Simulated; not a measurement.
What moves the results: six-band k.p model of the valence band of a wurtzite crystal. A value that a table varies takes the place of the one given here.

At k = 0: E1 = D1c + D2c + Te + Le (pure HH); E2, E3 = Le + u +/- sqrt(u^2 + 2 D3c^2), u = (D1c - D2c + Te)/2, D1c = Dcr, D2c = D3c = Dso/3. The weight of LH in state 2 is fL = (E2 - Le)^2/((E2 - Le)^2 + 2 D3c^2). Relative strengths of transitions to the conduction band: for E perpendicular to c (TE) 1/2, fL/2, (1 - fL)/2; for E along c (TM) 0, 1 - fL, fL, with one momentum element for both directions.

Strain of a c-plane layer: exx = eyy = e_par, ezz = -2 (C13/C33) e_par; Le = D1 ezz + D2 (exx + eyy), Te = D3 ezz + D4 (exx + eyy).

Conduction edge: Ec = (top of the unstrained valence band) + Eg + (a1 + D1) ezz + (a2 + D2)(exx + eyy).
Constants: kB = 8.617333262e-05 eV/K.

Values chosen for the exercise (near those of AlGaN; the results hold for these values, not for the real material):
- Dcr = -0.0866 eV (crystal-field splitting)
- Dso = 0.0177 eV (spin-orbit splitting)
- Eg = 5.013 eV (direct gap at Gamma from the top of the unstrained valence band)
- a1 = -4.08 eV (gap potential along c)
- a2 = -11.66 eV (gap potential in the plane)
- D1 = -10.96 eV
- D2 = 6.6 eV
- D3 = 8.68 eV
- D4 = -3.86 eV
- C13 = 106 GPa
- C33 = 371 GPa
- T = 300 K (temperature)
- e_par = -0.0106 (exx = eyy of a c-plane layer)

## Strain and the order of the valence edges

Edges from the unstrained top. Degree of polarisation (TE - TM)/(TE + TM), each state weighted by exp(E/kT) alone (equal densities of states).

Results:

| e_par (%) | E1 (meV) | E2 (meV) | E3 (meV) | fL | lowest transition (eV) | polarisation |
|---|---|---|---|---|---|---|
| -0.80 | -135.7 | -142.5 | -161.4 | 0.736 | 5.1609 | 0.273 |
| -0.60 | -122.1 | -114.0 | -137.4 | 0.149 | 5.1362 | -0.196 |
| -0.40 | -108.6 | -77.0 | -122.0 | 0.036 | 5.0961 | -0.591 |
| -0.20 | -95.0 | -38.7 | -107.8 | 0.015 | 5.0547 | -0.820 |
| 0.00 | -81.4 | 0.0 | -94.0 | 0.008 | 5.0130 | -0.925 |
| 0.20 | -67.9 | 38.8 | -80.3 | 0.005 | 4.9712 | -0.969 |
| 0.40 | -54.3 | 77.6 | -66.6 | 0.003 | 4.9293 | -0.987 |
| 0.60 | -40.7 | 116.4 | -53.0 | 0.002 | 4.8874 | -0.994 |
| 0.80 | -27.2 | 155.3 | -39.3 | 0.002 | 4.8455 | -0.997 |

E1 = E2 requires Dcr + Te = 0, which here falls at e_par = -0.68 %, inside the sweep: state 1 is on top for smaller e_par and state 2 beyond. The polarisation goes from +0.27 to -1.00 and changes sign between -0.80 and -0.60 %; the lowest transition moves by -197 meV per 1 % on average.

## Crystal field against spin-orbit coupling

No strain; Dcr is varied.

Results:

| Dcr (meV) | Dcr/Dso | E1 (meV) | E2 (meV) | E3 (meV) | E1 - E2 (meV) | E1 - E3 (meV) | fL |
|---|---|---|---|---|---|---|---|
| -47.2 | -2.67 | -41.3 | 1.3 | -54.4 | -42.6 | 13.1 | 0.023 |
| -23.6 | -1.33 | -17.7 | 2.2 | -31.7 | -19.9 | 14.0 | 0.065 |
| -11.8 | -0.67 | -5.9 | 3.3 | -21.0 | -9.2 | 15.1 | 0.136 |
| -5.9 | -0.33 | 0.0 | 4.3 | -16.1 | -4.3 | 16.1 | 0.211 |
| 0.0 | 0.00 | 5.9 | 5.9 | -11.8 | 0.0 | 17.7 | 0.333 |
| 5.9 | 0.33 | 11.8 | 8.3 | -8.3 | 3.5 | 20.1 | 0.500 |
| 11.8 | 0.67 | 17.7 | 11.8 | -5.9 | 5.9 | 23.6 | 0.667 |
| 23.6 | 1.33 | 29.5 | 21.0 | -3.3 | 8.5 | 32.8 | 0.864 |
| 47.2 | 2.67 | 53.1 | 42.9 | -1.6 | 10.2 | 54.7 | 0.964 |

At Dcr = 0 the cubic pattern returns: E1 = E2, E3 lies Dso = 17.7 meV lower and fL = 0.333 (1/3). For large positive Dcr, E1 - E2 tends to 2 Dso/3 = 11.8 meV (last row 10.2) and state 2 turns LH-like; for negative Dcr state 2 rises to the top and turns CH-like (98 % in the first row). In every row the two splittings add up to Dcr + Dso and multiply to (2/3) Dcr Dso.

## What each parameter does

Splittings at k = 0 under the strain, fL and the lowest transition. Each row changes one parameter from the base and keeps the others.

Results:

| case | E1 - E2 (meV) | E1 - E3 (meV) | fL | lowest transition (eV) |
|---|---|---|---|---|
| base | 10.20 | 55.31 | 0.9645 | 5.1825 |
| C13 = 84.8 GPa | 9.72 | 45.27 | 0.9415 | 5.1980 |
| D1 = -8.768 eV | 10.20 | 55.31 | 0.9645 | 5.1825 |
| e_par = -0.00848 | 8.09 | 30.54 | 0.8346 | 5.1649 |
| a2 = -9.328 eV | 10.20 | 55.31 | 0.9645 | 5.1331 |
| D4 = -4.632 eV | 10.63 | 71.25 | 0.9807 | 5.1662 |
| C33 = 445.2 GPa | 9.82 | 46.93 | 0.9466 | 5.1954 |
| Dcr = -0.06928 eV | 10.65 | 72.18 | 0.9813 | 5.1654 |
| Dso = 0.01416 eV | 8.43 | 53.54 | 0.9776 | 5.1834 |

The largest shifts from the base row, up to three for each result and ties (the steps differ in size, so this ranks the rows, not the parameters). E1 - E2 (meV): e_par -2.11, Dso -1.77, C13 -0.48; unchanged at the printed digits by D1 and a2. E1 - E3 (meV): e_par -24.77, Dcr +16.87, D4 +15.94; unchanged at the printed digits by D1 and a2. fL: e_par -0.1300, C13 -0.0230, C33 -0.0179; unchanged at the printed digits by D1 and a2. lowest transition (eV): a2 -0.0494, e_par -0.0176, Dcr -0.0172; unchanged at the printed digits by D1. D1 and D2 shift all valence edges and the conduction edge alike, so they drop out of splittings and transitions.

Run: a small program, `OMP_NUM_THREADS=1 python calculate.py 1081139 1081140 out.jsonl`; Intel(R) Xeon(R) Processor @ 2.30GHz, one thread, shared host; about 0.01 s of CPU time with all checks.
